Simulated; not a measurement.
Sublimation growth of silicon carbide: vapour species, transport through an inert gas, growth rate and heat balance. Changing the boule length. Computed by a small Python program. Command: `OMP_NUM_THREADS=1 python calculate.py 3121580 3121581 out.jsonl pvt sweep`. One thread of a shared host (Intel(R) Xeon(R) Processor @ 2.30GHz), about 0.01 s of CPU time with the checks.

One-dimensional transport from source to seed; both surfaces are in equilibrium with SiC and carbon. Silicon is in excess in the vapour, so the carbon flux sets the growth. Molar volume of SiC 12.47 cm^3/mol; masses 28.09, 68.18 and 52.11 g/mol for Si, Si2C and SiC2.

Inputs (values chosen for the exercise, of the order of those over SiC in contact with graphite):

| quantity | value | unit |
|---|---|---|
| A(Si) | 12.8 | - |
| B(Si) | 27490 | K |
| A(Si2C) | 14.95 | - |
| B(Si2C) | 34200 | K |
| A(SiC2) | 15.13 | - |
| B(SiC2) | 34120 | K |
| seed temperature T | 2340 | K |
| source less seed temperature | 51 | K |
| gap L | 4.9 | cm |
| inert gas pressure p | 13000 | Pa |
| diffusivity at 273 K and 1e5 Pa | 0.14 | cm^2/s |
| temperature exponent of D | 1.71 | - |
| sticking coefficient alpha | 1 | - |
| thermal conductivity of the crystal | 0.19 | W/(cm K) |
| heat released per mole of SiC | 597 | kJ/mol |

Constants: k_B = 1.380649e-23 J/K; u = 1.6605390666e-27 kg; N_A = 6.02214076e+23 1/mol.

Method:
- log10(p_i/Pa) = A_i - B_i/T.
- D = D0 (T_m/273)^n (1e5/p) at the mean temperature T_m. Flux of species i: J_i = (p_source - p_seed)/(R_d + R_i), R_d = k_B T_m L/D, R_i = 2 sqrt(2 pi m_i k_B T_m)/alpha for the two surfaces. Growth rate = (J_Si2C + 2 J_SiC2) V_m/N_A.
- Excess silicon = (J_Si + 2 J_Si2C + J_SiC2)/(J_Si2C + 2 J_SiC2) - 1.
- The heat of growth q = rate x heat/V_m must flow back through the boule and raises its face by q h/k. With the back of the boule held at T, the face sits at T + x where x = q(T + x, dT - x) h/k; other heat flows are left out.

One run for each value:

| boule length (cm) | rate with self-heating (mm/h) | rise of the face x (K) | loss of rate (%) |
|---|---|---|---|
| 0.10 | 0.0019466 | 0.00136 | 0.00185 |
| 0.19 | 0.0019466 | 0.00259 | 0.00351 |
| 0.35 | 0.0019465 | 0.00477 | 0.00646 |
| 0.65 | 0.0019464 | 0.00886 | 0.01201 |
| 1.20 | 0.0019462 | 0.01635 | 0.02216 |
| 2.30 | 0.0019458 | 0.03132 | 0.04248 |
| 4.30 | 0.0019451 | 0.05854 | 0.07940 |
| 8.00 | 0.0019438 | 0.10884 | 0.14767 |

Describe the trends.

Over the rows, rate with self-heating (mm/h) falls from 0.0019466 to 0.0019438; rise of the face x (K) rises from 0.00136 to 0.109 (exponent d ln y / d ln x about 1.00 throughout); loss of rate (%) rises from 0.00185 to 0.148 (exponent d ln y / d ln x about 1.00 throughout).
